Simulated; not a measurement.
Liquidus of a compound AB in a simple-solution melt, liquid-phase epitaxy and vapour pressures. Changing the interaction slope b. Computed by a small Python program. Command: `OMP_NUM_THREADS=1 python calculate.py 3028528 3028529 out.jsonl liq35 sweep`. One thread of a shared host (Intel(R) Xeon(R) Processor @ 2.30GHz), about 0.02 s of CPU time with the checks.

x is the atom fraction of B in the melt. The melt is a simple solution: R T ln gamma_B = W (1 - x)^2, R T ln gamma_A = W x^2, W = a + b T. The solid AB is stoichiometric.

Inputs (values chosen for the exercise, modelled on GaAs for the melt):

| quantity | value | unit |
|---|---|---|
| melting point T_F | 1511 | K |
| entropy of fusion S_F | 68.2 | J/(mol K) |
| interaction a | 20.9 | kJ/mol |
| saturation temperature T | 1123 | K |
| heat of evaporation of A | 266 | kJ/mol |
| entropy of evaporation of A | 106 | J/(mol K) |
| heat of evaporation of B as (1/2) B2 | 90.8 | kJ/mol |
| entropy of evaporation of B as (1/2) B2 | 61 | J/(mol K) |

Constants: R = 8.314462618 J/(mol K).

Method:
- Liquidus (Vieland): f(x) = R T ln[4 x (1 - x)] + 2 W (1/2 - x)^2 + S_F (T_F - T) = 0.
- Newton steps with f' = (1 - 2x)[R T/(x (1 - x)) - 2 W], from the dilute estimate x = (1/4) exp[-(S_F (T_F - T) + W/2)/(R T)]; stop below 1e-13; f under 1e-6 shown as 0.
- Over the A-rich liquidus: p_A = gamma_A (1 - x) exp(S_A/R - H_A/(R T)), p_B2 = [gamma_B x exp(S_B/R - H_B/(R T))]^2, in bar. Free evaporation is congruent while the A flux over this liquidus is at least the B flux; with A and B2 taken as equal in mass for the estimate, T_c solves p_A = 2 p_B2.

One run for each value:

| interaction slope b (J/(mol K)) | solubility x | W (kJ/mol) | congruent temperature T_c (K) | log10 p_B2 |
|---|---|---|---|---|
| -59.2 | 0.08581 | -45.5816 | 1220 | -7.751 |
| -52.9 | 0.07182 | -38.5067 | 1173 | -7.448 |
| -46.5 | 0.05788 | -31.3195 | 1117 | -7.135 |
| -40.2 | 0.04507 | -24.2446 | 1055 | -6.823 |
| -33.8 | 0.03366 | -17.0574 | 993 | -6.502 |
| -21.1 | 0.01719 | -2.7953 | 884 | -5.855 |
| -14.8 | 0.01195 | 4.2796 | 838 | -5.530 |

Give the missing row, interaction slope b (J/(mol K)) = -27.5.

Computed row:
```
interaction slope b (J/(mol K))  solubility x  W (kJ/mol)  congruent temperature T_c (K)  log10 p_B2
-27.5                                 0.02443     -9.9825                            936      -6.182
```

Interpolating between the two neighbouring rows (linearly) misses most in solubility x, by 4.3 %. Over the rows, solubility x falls from 0.0858 to 0.0120; W (kJ/mol) rises from -45.6 to 4.28; congruent temperature T_c (K) falls from 1220 to 838.

Extremes, crossings and ranges named in words are read from the listed rows.
